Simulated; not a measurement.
Band-to-band tunnelling and avalanche in a reverse-biased abrupt junction. Changing the temperature T. Computed by a small Python program. Command: `OMP_NUM_THREADS=1 python calculate.py 3011796 3011797 out.jsonl zener sweep`. One thread of a shared host (Intel(R) Xeon(R) Processor @ 2.30GHz), about 0.04 s of CPU time with the checks.

Direct Kane tunnelling in the local field (for indirect gaps the mass is an effective fit) and one ionisation coefficient for both carriers. N is the doping of the light side, or N_A N_D/(N_A + N_D) for the symmetric junction; the built-in voltage is taken as E_g/e.

Inputs (values chosen for the exercise, modelled on GaAs):

| quantity | value | unit |
|---|---|---|
| band gap at 300 K, E_g | 1.42 | eV |
| gap narrowing with temperature, -dE_g/dT | 0.42 | meV/K |
| reduced tunnelling mass m_r | 0.052 | m_0 |
| permittivity eps | 12.9 | - |
| ionisation prefactor a | 3.1e+06 | 1/cm |
| ionisation field at 300 K, b | 1.91e+06 | V/cm |
| relative rise of b with temperature | 6 | 1e-4/K |
| effective doping N | 4.7e+17 | 1/cm^3 |
| reverse bias V_R | 1.7 | V |
| current density that defines tunnel breakdown, J_0 | 10 | A/cm^2 |

Junction: symmetric.

Constants: eps_0 = 8.8541878128e-12 F/m; e = 1.602176634e-19 C; m_0 = 9.1093837015e-31 kg; hbar = 1.054571817e-34 J s.

Method:
- E_g(T) = E_g - (T - 300 K)(-dE_g/dT); b(T) = b [1 + (rise)(T - 300 K)]; w = sqrt(2 eps eps_0 (V_R + E_g/e)/(e N)); F_m = 2 (V_R + E_g/e)/w; the field falls linearly from F_m to 0 on both sides.
- Kane: G(F) = A F^2 exp(-B/F), A = e^2 sqrt(m_r)/(18 pi hbar^2 sqrt(E_g)), B = pi sqrt(m_r) E_g^(3/2)/(2 e hbar), SI units; J = e int G dx x V_R/(V_R + E_g/e), the last factor making J vanish at zero bias; int G dx = (w/F_m) int_0^F_m G dF by 64 Gauss-Legendre points.
- Avalanche: I = (w/F_m) int_0^F_m a exp(-b/F) dF by 64 Gauss-Legendre points, M = 1/(1 - I), breakdown at I = 1.
- V_Z solves J = J_0 and V_A solves I = 1; the lower one is the breakdown voltage; temperature coefficients by a central difference of +/- 10 K.

One run for each value:

| temperature T (K) | tunnel current density (A/cm^2) | tunnel breakdown V_Z (V) | avalanche breakdown V_A (V) |
|---|---|---|---|
| 150 | 3.1299e-10 | 15.337 | 3.0723 |
| 200 | 6.1069e-10 | 14.752 | 3.3180 |
| 300 | 2.3159e-09 | 13.623 | 3.8212 |
| 350 | 4.5009e-09 | 13.078 | 4.0785 |
| 400 | 8.7355e-09 | 12.548 | 4.3396 |
| 450 | 1.6930e-08 | 12.031 | 4.6045 |

Give the missing row, temperature T (K) = 250.

Computed row:
```
temperature T (K)  tunnel current density (A/cm^2)  tunnel breakdown V_Z (V)  avalanche breakdown V_A (V)
250                                     1.1900e-09                    14.180                       3.5677
```

Interpolating between the two neighbouring rows (linearly) misses most in tunnel current density (A/cm^2), by 23 %. Over the rows, tunnel current density (A/cm^2) rises from 3.13e-10 to 1.69e-8 (exponent d ln y / d ln x 2.3 between the first rows and 5.6 between the last); tunnel breakdown V_Z (V) falls from 15.3 to 12.0 (exponent d ln y / d ln x -0.14 between the first rows and -0.36 between the last); avalanche breakdown V_A (V) rises from 3.07 to 4.60 (exponent d ln y / d ln x 0.27 between the first rows and 0.50 between the last). J changes by a factor 54.1 over 300 K, only through E_g; a current activated by half the gap at 300 K would change by about 1e16.

Caution (all rows): V_A is below about 5 E_g/e, where the local law understates it, since it ignores the distance a carrier needs to reach the ionisation energy.
